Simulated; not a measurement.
# Changing the wafer thickness d

Model: interstitial-substitutional diffusion of a fast metal impurity in a wafer (kick-out and dissociative mechanisms). Computed by a small Python program. Command: `OMP_NUM_THREADS=1 python calculate.py 3015565 3015566 out.jsonl kickout sweep`. One thread of a shared host (Intel(R) Xeon(R) Processor @ 2.30GHz), about 1 s of CPU time with the checks.

The metal moves as an interstitial A_i and dissolves on lattice sites either by kicking out a self-interstitial (A_i = A_s + I) or by filling a vacancy (A_i + V = A_s). With A_i at its solubility, local equilibrium and c = C_s/C_s*, self-interstitials and vacancies obey C_I/C_I* = 1/c and C_V/C_V* = c.

Inputs (values chosen for the exercise, loosely like those of a heavy transition metal in silicon): prefactor of D_i C_i* = 4e+22 1/(cm s); energy of D_i C_i* = 3.08 eV; prefactor of D_I C_I* = 1.3e+26 1/(cm s); energy of D_I C_I* = 4.9 eV; prefactor of D_V C_V* = 4.6e+22 1/(cm s); energy of D_V C_V* = 4.16 eV; prefactor of the solubility C_s* = 2.4e+24 1/cm^3; energy of C_s* = 2.12 eV; temperature T = 800 C; time t = 1900 s.

Constants: k_B = 8.617333262e-05 eV/K.

Method:
- Each transport product and the solubility is prefactor x exp(-energy/(k_B T)). D_A = D_i C_i*/C_s*, D_K = D_I C_I*/C_s*, D_F = D_V C_V*/C_s*.
- Temperatures in kelvin are T(C) + 273.15.
- Pure kick-out: the centre rises as c_m = (2/d) sqrt(pi D_K t) while c_m is small. Pure dissociative or sink-rich cases give erfc profiles with depth 2 sqrt(D_F t) or 2 sqrt(D_A t). The short time that the interstitial metal needs to fill the wafer is neglected.
- In defect-free silicon dc/dt = d/dx [(D_K/c^2 + D_F) dc/dx], c = 1 at both faces.
- Numerical solution on half the wafer: 70 cells graded towards the face (edges at (d/2)(j/70)^2.5), flux = -gradient of the potential u = -D_K/c + D_F c, start c = 1e-4, stiff integration with tolerance 1e-6; results hold three digits (further zeros are padding). Metal per area = 2 C_s* x integral of c over the half wafer.

One run for each value:
```
wafer thickness d (um)  centre value c, numerical  centre value c_m, closed form  metal dissolved per area (1/cm^2)
100                                       0.03380                        0.03373                           2.02e+11
150                                       0.02250                        0.02249                           2.12e+11
250                                       0.01350                        0.01349                           2.24e+11
400                                       0.00844                        0.00843                           2.34e+11
600                                       0.00562                        0.00562                           2.42e+11
900                                       0.00375                        0.00375                           2.51e+11
1400                                      0.00241                        0.00241                           2.59e+11
```

What does the table show, and why?

Over the rows, centre value c, numerical falls from 0.0338 to 0.00241 (exponent d ln y / d ln x about -1.0 throughout); centre value c_m, closed form falls from 0.0337 to 0.00241 (exponent d ln y / d ln x about -1.0 throughout); metal dissolved per area (1/cm^2) rises from 2.02e11 to 2.59e11 (exponent d ln y / d ln x 0.12 between the first rows and 0.071 between the last). The exponent of centre value c, numerical stays at -1: the faces are the only sinks.
